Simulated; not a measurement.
Non-radiative capture by multiphonon emission, one effective mode. The energy-gap law. Computed by a small Python program. Command: `OMP_NUM_THREADS=1 python calculate.py 3003607 3003608 out.jsonl capture sweep`. One thread of a shared host (Intel(R) Xeon(R) Processor @ 2.30GHz), about 0.04 s of CPU time with the checks.

The initial state (free carrier plus empty centre) lies dE above the final state; both have the same frequency and are displaced by dQ.

Inputs (values chosen for the exercise, with mass, screening and phonons like those of GaP): phonon energy hbar omega = 35.8 meV; Huang-Rhys factor S = 7.3; electron-phonon coupling W = 0.011 eV/(u^(1/2) angstrom); cell volume V = 771 angstrom^3; degeneracy g = 2; broadening b = 19 meV; carrier mass m = 0.795 m_0; dielectric constant eps = 11; temperature T = 500 K; defect density N_t = 2e+15 cm^-3.

Centre: repulsive.

Constants: hbar^2/u = 4.18015928e-03 eV angstrom^2; k_B = 8.617333262e-05 eV/K; hbar = 6.582119569e-16 eV s; Ry = 13.605693123 eV; k_B = 1.380649e-23 J/K; m_0 = 9.1093837015e-31 kg.

Method:
- dQ = sqrt(2 S (hbar^2/u)/hbar omega); relaxation energy lambda = S hbar omega; phonons needed P = dE/hbar omega; classical barrier E_b = (dE - lambda)^2/(4 lambda); occupation n = 1/(exp(hbar omega/k_B T) - 1).
- Huang-Rhys weight for a net emission of p phonons: L_p = exp(-S (2n + 1)) ((n + 1)/n)^(p/2) I_p(2 S sqrt(n (n + 1))), I_p the modified Bessel function.
- M_p = sum_m w_m <m_i|Q|(m + p)_f>^2 with Q counted from the final minimum and Boltzmann weights w_m for m = 0..24; <m_i|Q|k_f> = sqrt((hbar^2/u)/(2 hbar omega)) [sqrt(k) <m|k-1> + sqrt(k+1) <m|k+1>], with overlaps of oscillators displaced by d = sqrt(2 S) summed on 1500 points from -16 to 16 + d.
- The delta function is a Gaussian of standard deviation b at dE - p hbar omega.
- C_0 = V (2 pi/hbar) g W^2 sum_p M_p Gaussian_p. The sum runs over the seven p from round(P) - 3 to round(P) + 3; 1 angstrom^3 = 1e-24 cm^3.
- Sommerfeld factor of a repulsive centre: s(k) = 2 pi nu/(exp(2 pi nu) - 1), nu = sqrt(Ry*/E), Ry* = Ry m/eps^2, averaged over (2/sqrt(pi)) sqrt(x) exp(-x) dx with x = E/k_B T = t^2 (trapezoid, t to 6 in steps of 0.01).
- C = s C_0; v = sqrt(3 k_B T/m); sigma = C/v; tau = 1/(C N_t).

One run for each value:
```
energy released dE (eV)  capture coefficient C (cm^3/s)  classical barrier E_b (eV)       P
0.255                                        7.6853e-11                  3.8451e-05   7.123
0.325                                        8.9181e-11                  3.8767e-03   9.078
0.395                                        8.2460e-11                  1.7090e-02  11.034
0.465                                        6.1711e-11                  3.9678e-02  12.989
0.536                                        3.7652e-11                  7.2165e-02  14.972
0.606                                        1.9220e-11                  1.1364e-01  16.927
0.676                                        8.2682e-12                  1.6448e-01  18.883
0.746                                        3.0316e-12                  2.2470e-01  20.838
0.816                                        9.5723e-13                  2.9430e-01  22.793
```

What does the table show, and why?

Over the rows, capture coefficient C (cm^3/s) goes from 7.69e-11 through a maximum among these rows, 8.92e-11 at 0.325, to 9.57e-13; classical barrier E_b (eV) rises from 3.85e-5 to 0.294 (exponent d ln y / d ln x 19 between the first rows and 3.0 between the last); P rises from 7.12 to 22.8 (exponent d ln y / d ln x about 1.00 throughout). ln C changes by -0.59 for each added phonon at the high end; the slope is still steepening, and becomes nearly constant only for P well above S. The maximum lies somewhat above dE = S hbar omega, where the barrier vanishes, because the matrix element of Q grows with dE.

Caution (all rows): the effective Bohr radius is under 10 angstrom, so the effective-mass Sommerfeld factor is rough.

Extremes, crossings and ranges named in words are read from the listed rows.
